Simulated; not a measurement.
# Silicon, its oxide and volatile SiO: active and passive oxidation, oxide removal in vacuum and hydrogen, step by step

A worked calculation. Computed by a small Python program that keeps every step. Command: `OMP_NUM_THREADS=1 python calculate.py 3000845 3000846 out.jsonl sioeq walk`. One thread of a shared host (Intel(R) Xeon(R) Processor @ 2.30GHz), about 0.01 s of CPU time with the checks. Intermediate numbers are printed to about 6 digits and carried at full precision; extremes and crossings named in words are read from the listed rows.

Ideal gases, pure solids, standard pressure 1e5 Pa; N_Si = 49.9 atoms/nm^3, N_ox = 22.1 SiO2/nm^3, masses SiO 44.085 u and O2 31.998 u.

Inputs (values chosen for the exercise, modelled on the Si-O-H system):
```
quantity                                             value       unit
dH of Si + SiO2 -> 2 SiO(g)                          680.5     kJ/mol
dS of Si + SiO2 -> 2 SiO(g)                            334  J/(mol K)
dH of Si + 2 H2O -> SiO2 + 2 H2                     -419.9     kJ/mol
dS of Si + 2 H2O -> SiO2 + 2 H2                      -61.8  J/(mol K)
temperature T                                         1030          K
total pressure p                                    100000         Pa
oxidant fraction y                                     210        ppm
gas diffusivity of the oxidant at 273 K and 1e5 Pa    0.88     cm^2/s
diffusivity ratio D(SiO)/D(oxidant)                   0.71          -
boundary layer delta                                  0.39         cm
oxide thickness d                                     0.89         nm
evaporation coefficient alpha of SiO                0.0049          -
```

Ambient: H2O in hydrogen.

Constants: R = 8.314462618 J/(mol K); u = 1.6605390666e-27 kg; k_B = 1.380649e-23 J/K; e = 1.602176634e-19 C; N_A = 6.02214076e+23 1/mol.

## SiO pressure over Si and SiO2

At the Si/SiO2 contact p_eq(SiO) = 1e5 Pa x exp[-(dH - T dS)/(2 R T)]. Free evaporation: flux = alpha p_eq/sqrt(2 pi M k_B T); two SiO remove one SiO2, so the oxide thins at flux/(2 N_ox).

p_eq(SiO) = 2.93880e-04 Pa

evaporation flux = 0.0178052 1/(nm^2 s)

thinning rate = 4.02832e-04 nm/s

time to remove the oxide in vacuum = 2209.36 s

p_eq rises a decade for each 60 K. Caution: real oxides go by voids that nucleate and spread, which takes longer than uniform thinning.

## Active or passive

At the Si/SiO2 contact p_eq(SiO) = 1e5 Pa x exp[-(dH - T dS)/(2 R T)]. Wagner's model: across one boundary layer the oxidant flows in and SiO out, Si + H2O -> SiO + H2, so p_SiO(surface) = p_ox/ratio of diffusivities. Oxide forms when this reaches p_eq: p_c = [D(SiO)/D(ox)] p_eq. D = D0 (T/273)^1.75 (1e5/p); etch rate when active = D p_ox/(delta k_B T N_Si). The oxidant pressure at the surface is taken as zero. p_ox = y p.

oxidant pressure p_ox = 21 Pa

critical pressure p_c = 2.08655e-04 Pa

p_ox/p_c = 100645

etch rate at min(p_ox, p_c) = 0.00406591 nm/min

temperature above which the surface stays bare = 1450.57 K

Passive: oxide covers the surface; the rate given is the largest active one, reached just below p_c.

## Can hydrogen reduce the oxide directly?

Si + 2 H2O = SiO2 + 2 H2 is in equilibrium at p(H2O)/p(H2) = exp[(dH - T dS)/(2 R T)].

equilibrium water fraction = 9.26790e-04 ppm

p_c over the pressure for direct reduction = 2.25137

Direct reduction needs under 9.3e-4 ppm of water, whereas the SiO route tolerates 0.0021 ppm: a hydrogen bake cleans through SiO, helped by low total pressure.

## Removing the oxide in this ambient

The net loss of SiO is the evaporation flux alpha p_eq/sqrt(2 pi M k_B T) in series with diffusion, D(SiO) p_eq/(delta k_B T) with D(SiO) = ratio x D0 (T/273)^1.75 (1e5/p), less the oxidant supply, p_ox/p_c times that diffusion flux; time = 2 N_ox d/flux; none if the net flux is not positive (shown as 0).

net flux of SiO = 0 1/(nm^2 s)

bake time = 0 s

The oxide cannot be removed at this T.

## The boundary against temperature

The formulas are those given above.

Boundary:
```
T (K)  p_eq(SiO) (Pa)     p_c (Pa)  p_c/p (ppm)  largest etch rate, at p_ox = p_c (nm/min)  state at p_ox
973       2.86650e-05  2.03522e-05  2.03522e-04                                3.80011e-04        passive
1048      5.81477e-04  4.12849e-04  4.12849e-03                                8.15009e-03        passive
1123      7.89062e-03  5.60234e-03  5.60234e-02                                1.16481e-01        passive
1198      7.72470e-02  5.48454e-02  5.48454e-01                                1.19697e+00        passive
1273      5.77973e-01  4.10361e-01  4.10361e+00                                9.37320e+00        passive
1348      3.45681e+00  2.45433e+00  2.45433e+01                                5.85197e+01        passive
1423      1.71223e+01  1.21569e+01  1.21569e+02                                3.01874e+02        passive
1498      7.22553e+01  5.13012e+01  5.13012e+02                                1.32392e+03         active
```

From 973 to 1498 K the tolerated oxidant rises by 6.4 decades, with the slope dH/2 = 3.53 eV. The given ambient is active in 1 of the eight rows. At 973 K a bare surface needs under 2.0e-5 Pa of oxidant, which is why cool epitaxy needs ultraclean gas, low pressure or high vacuum.

Checks made by the program: van 't Hoff slope (relative difference below 1e-10).
